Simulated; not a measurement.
Worked calculation: transient enhanced diffusion after implantation: plus-n interstitials, dissolving clusters and loss to the surface. Computed by a small Python program that keeps every step. Command: `OMP_NUM_THREADS=1 python calculate.py 3007244 3007245 out.jsonl ted walk`. One thread of a shared host (Intel(R) Xeon(R) Processor @ 2.30GHz), about 0.01 s of CPU time with the checks. Intermediate numbers are printed to about 5 digits and carried at full precision; extremes and crossings named in words are read from the listed rows.

The implant leaves n Q interstitials in clusters at depth R_p. While clusters last they hold the free interstitials at a supersaturation S = C_I/C_I*; interstitials drain to the surface, and the part f_I of the dopant diffusion that uses interstitials speeds up in proportion to S.

Inputs (values chosen for the exercise, modelled on boron in silicon):

| quantity | value | unit |
|---|---|---|
| dopant prefactor D0 | 1.14 | cm^2/s |
| dopant activation energy E | 3.52 | eV |
| interstitial share f_I of the diffusion | 0.95 | - |
| prefactor of D_I C_I* | 1.8e+26 | 1/(cm s) |
| activation energy of D_I C_I* | 4.97 | eV |
| prefactor S0 of the supersaturation | 3.2e-05 | - |
| energy E_S of the supersaturation | 1.52 | eV |
| implant dose Q | 2.2e+14 | 1/cm^2 |
| interstitials kept per ion n | 1.2 | - |
| depth of the damage R_p | 30 | nm |
| surface recombination length L_s | 5.4 | nm |
| starting width of the dopant profile sigma_0 | 34 | nm |
| anneal (peak) temperature T | 1075 | C |
| hold time t | 370 | s |

Anneal: isothermal.

Constants: k_B = 8.617333262e-05 eV/K.

## Rates at the anneal temperature

D* = D0 exp(-E/(k_B T)); D_I C_I* = P0 exp(-E_I/(k_B T)); S = 1 + S0 exp(E_S/(k_B T)); flux to the surface J = D_I C_I* (S - 1)/(R_p + L_s); D/D* = f_I S + (1 - f_I)/S, taking vacancies as depleted to 1/S. 1 nm = 1e-7 cm. Temperatures in kelvin are T(C) + 273.15.

equilibrium diffusivity D* = 7.9089e-14 cm^2/s

D_I C_I* = 4.7420e+07 1/(cm s)

supersaturation S = 16.394

flux J = 2.0621e+14 1/(cm^2 s)

enhancement D/D* = 15.577

## Duration and total effect at this temperature

The clusters last tau = n Q/J. If they dissolve fully at this T, the extra budget is (D/D* - 1) D* tau.

duration tau = 1.2802 s

extra budget if complete = 1.4760e-12 cm^2

For f_I S well above 1 this is f_I n Q (R_p + L_s) D*/(D_I C_I*) = 1.48e-12 cm^2, which does not depend on S.

## The anneal

Isothermal: T is constant for the time t. Integrate dN/dt = -J while N > 0 from N = n Q, and d(Dt)/dt = D* (D/D*) while N > 0, D* afterwards; sigma^2 = sigma_0^2 + 2 (Dt).

budget (Dt) with the transient = 3.0739e-11 cm^2

budget without it = 2.9263e-11 cm^2

share of interstitials left = 0

final width sigma = 85.462 nm

width without the transient = 83.717 nm

The clusters are gone before the end. The budget is 1.05 times the equilibrium one. Caution: at doses this high heavy ions amorphise the silicon, boron forms immobile clusters with interstitials, and loops may form; each changes the number of interstitials released. Caution: a constant S is a simplification: real clusters ripen, so S falls during the anneal; extrinsic diffusion, dopant clustering and the effect of the surface on the dopant profile are ignored.

## Complete anneals at different temperatures

Each row is isothermal and lasts just tau = n Q/J; total budget D* (D/D*) tau, equilibrium part D* tau; sigma^2 = sigma_0^2 + 2 (Dt).

Removing all clusters:

| T (C) | S | tau (s) | total budget (cm^2) | equilibrium part (cm^2) | sigma (nm) |
|---|---|---|---|---|---|
| 700 | 2383.2 | 1.1944e+05 | 1.8174e-10 | 8.0273e-14 | 193.66 |
| 750 | 983.4 | 1.5996e+04 | 7.8116e-11 | 8.3616e-14 | 129.53 |
| 800 | 441.0 | 2.5837e+03 | 3.6350e-11 | 8.6767e-14 | 91.79 |
| 850 | 212.7 | 4.9086e+02 | 1.8131e-11 | 8.9740e-14 | 69.15 |
| 900 | 109.4 | 1.0744e+02 | 9.6175e-12 | 9.2549e-14 | 55.49 |
| 950 | 59.6 | 2.6626e+01 | 5.3925e-12 | 9.5207e-14 | 47.27 |
| 1000 | 34.3 | 7.3629e+00 | 3.1819e-12 | 9.7722e-14 | 42.34 |
| 1050 | 20.7 | 2.2437e+00 | 1.9699e-12 | 1.0011e-13 | 39.37 |
| 1100 | 13.1 | 7.4556e-01 | 1.2774e-12 | 1.0237e-13 | 37.57 |

tau falls by a factor 160000 from the first row to the last, with an activation energy near E_I - E_S = 3.45 eV. The total budget goes from 1.82e-10 to 1.28e-12 cm^2: a hotter anneal gives less diffusion, as D*/(D_I C_I*) falls with an energy E_I - E = 1.45 eV. This is why damage is removed hot and fast.

Checks made by the program: budget against direct integration (relative difference below 1e-10).
